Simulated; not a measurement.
Sublimation growth of silicon carbide: vapour species, transport through an inert gas, growth rate and heat balance: one step, computed by a small program.

One-dimensional transport from source to seed; both surfaces are in equilibrium with SiC and carbon. Silicon is in excess in the vapour, so the carbon flux sets the growth. Molar volume of SiC 12.47 cm^3/mol; masses 28.09, 68.18 and 52.11 g/mol for Si, Si2C and SiC2.

Question. Vapour at seed and source. log10(p_i/Pa) = A_i - B_i/T. Si/C = (p_Si + 2 p_Si2C + p_SiC2)/(p_Si2C + 2 p_SiC2); the carbon carried is p_Si2C + 2 p_SiC2.

Inputs (values chosen for the exercise, of the order of those over SiC in contact with graphite):
```
quantity                      value  unit
A(Si)                         12.81     -
B(Si)                         27540     K
A(Si2C)                       14.89     -
B(Si2C)                       34180     K
A(SiC2)                       15.05     -
B(SiC2)                       34100     K
seed temperature T             2520     K
source less seed temperature    110     K
inert gas pressure p            200    Pa
```

Give: pressures at the seed; pressures at the source; Si/C in the vapour at the seed; total at the source; ratio of carbon carried, source over seed.

Answer.

pressures at the seed (Pa): Si 76.11, Si2C 21.21, SiC2 32.98

pressures at the source (Pa): Si 218.0, Si2C 78.3, SiC2 121.4

Si/C in the vapour at the seed = 1.738

total at the source = 417.7 Pa

ratio of carbon carried, source over seed = 3.684

Si is the main species at the seed. Caution: the vapour is not dilute in the inert gas, so convective (Stefan) flow, left out here, raises the flux.
